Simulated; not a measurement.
Inside a calculation. Model: speciation in dilute and buffered hydrofluoric acid, oxide etch rate and bath loading. Computed by a small Python program that keeps every step. Command: `OMP_NUM_THREADS=1 python calculate.py 3120197 3120198 out.jsonl hfetch walk`. One thread of a shared host (Intel(R) Xeon(R) Processor @ 2.30GHz), about 0.01 s of CPU time with the checks. Intermediate numbers are printed to about 5 digits and carried at full precision; extremes and crossings named in words are read from the listed rows.

Concentrations stand for activities, NH4+ and Cl- are spectators, and water ionisation is neglected. H, F and HF2 denote the ions H+, F- and HF2-. The base temperature is 298 K.

Inputs (values chosen for the exercise, of the order of those for thermal oxide at room temperature):
```
quantity                            value            unit
HF added                            0.042           mol/L
NH4F added                              0           mol/L
HCl added                               0           mol/L
K1 = [H][F]/[HF]                 0.000636           mol/L
K2 = [HF2]/([HF][F])                 4.35           L/mol
K3 = [H2F2]/[HF]^2                      0           L/mol
rate constant of neutral HF k_a       8.2  nm L/(min mol)
rate constant of HF2 k_b               51  nm L/(min mol)
activation energy                    0.36              eV
temperature error                     1.2               K
oxide removed per wafer                49              nm
wafer diameter                         20              cm
bath volume                            10               L
wafers processed                       50               -
```

Constants: k_B = 8.617333262e-05 eV/K.

## One trial

Fluoride balance: [HF] + [F] + 2 [HF2] + 2 [H2F2] = HF added + NH4F added. Acid balance: [H] + [HF] + [HF2] + 2 [H2F2] = HF added + HCl added. For a trial [H], [HF] = [H][F]/K1, and the fluoride balance is a quadratic in [F]. Take pH = 3. The residual is the left side of the acid balance less the right.

[F] = 0.015113 mol/L

[HF] = 0.023763 mol/L

[HF2] = 0.0015622 mol/L

[H2F2] = 0 mol/L

residual = -0.015675 mol/L

The residual is negative, so the pH lies below 3.

## Bisection in pH

Ten halvings of the interval from -1 to 7; a positive residual moves the lower end up.

Steps:
```
step       low      high  trial pH  residual (mol/L)
1     -1.00000  7.000000    3.0000       -1.5675e-02
2     -1.00000  3.000000    1.0000        9.9687e-02
3      1.00000  3.000000    2.0000        7.1236e-03
4      2.00000  3.000000    2.5000       -4.5175e-03
5      2.00000  2.500000    2.2500        8.3220e-04
6      2.25000  2.500000    2.3750       -1.8834e-03
7      2.25000  2.375000    2.3125       -5.4372e-04
8      2.25000  2.312500    2.2812        1.3859e-04
9      2.28125  2.312500    2.2969       -2.0383e-04
10     2.28125  2.296875    2.2891       -3.2955e-05
```

## Equilibrium

The root is refined to 1e-13 in pH = -log10 [H].

pH = 2.2876

[F] = 0.0044568 mol/L

[HF] = 0.036142 mol/L

[HF2] = 7.0069e-04 mol/L

[H2F2] = 0 mol/L

The largest share of the fluorine, 86 %, is in HF.

## Etch rate

Rate = k_a ([HF] + 2 [H2F2]) + k_b [HF2], an empirical two-term form. Time = oxide/rate; a temperature error changes the rate by exp((E_a/k_B)(1/298 - 1/(298 + error))) - 1.

etch rate = 0.33210 nm/min

share of HF2 in the rate = 10.760 %

etch time = 8852.8 s

rate change from the temperature error = 5.7836 %

## Trading HF for NH4F at fixed fluoride

Total fluoride is held at HF + NH4F added, without HCl; x is the share added as HF.

Against x:
```
x         pH  [F] (mol/L)  [HF] (mol/L)  [HF2] (mol/L)  rate (nm/min)
0.05  4.5472     0.039624      0.001767      0.0003046        0.03002
0.15  4.0093     0.034979      0.005383      0.0008191        0.08591
0.30  3.6069     0.028294      0.010999      0.0013537        0.15923
0.40  3.4056     0.024040      0.014854      0.0015533        0.20102
0.50  3.2234     0.019967      0.018772      0.0016305        0.23708
0.60  3.0473     0.016106      0.022712      0.0015912        0.26739
0.75  2.7766     0.010831      0.028485      0.0013420        0.30202
0.90  2.4849     0.006522      0.033573      0.0009525        0.32388
1.00  2.2876     0.004457      0.036142      0.0007007        0.33210
```

[HF2] is largest at x = 0.5 and the rate at x = 1 among these rows; HF2 needs both HF and F.

## Bath loading

Loading: SiO2 + 6 HF -> 2 H + SiF6(2-) + 2 H2O. With y mol/L of oxide dissolved, 6 y of fluoride is bound and 4 y of acid is used up: the balances use fluoride - 6 y and acid - 4 y. y = wafers x area x thickness x 0.03745 mol/cm^3/volume, one face of each wafer.

oxide dissolved y = 0.28825 mmol/L

pH after loading = 2.2716

rate after loading = 0.31798 nm/min

change of the rate = -4.2504 %

Checks made by the program: charge balance [H] + [NH4] = [F] + [HF2] + [Cl] (relative difference below 1e-10).
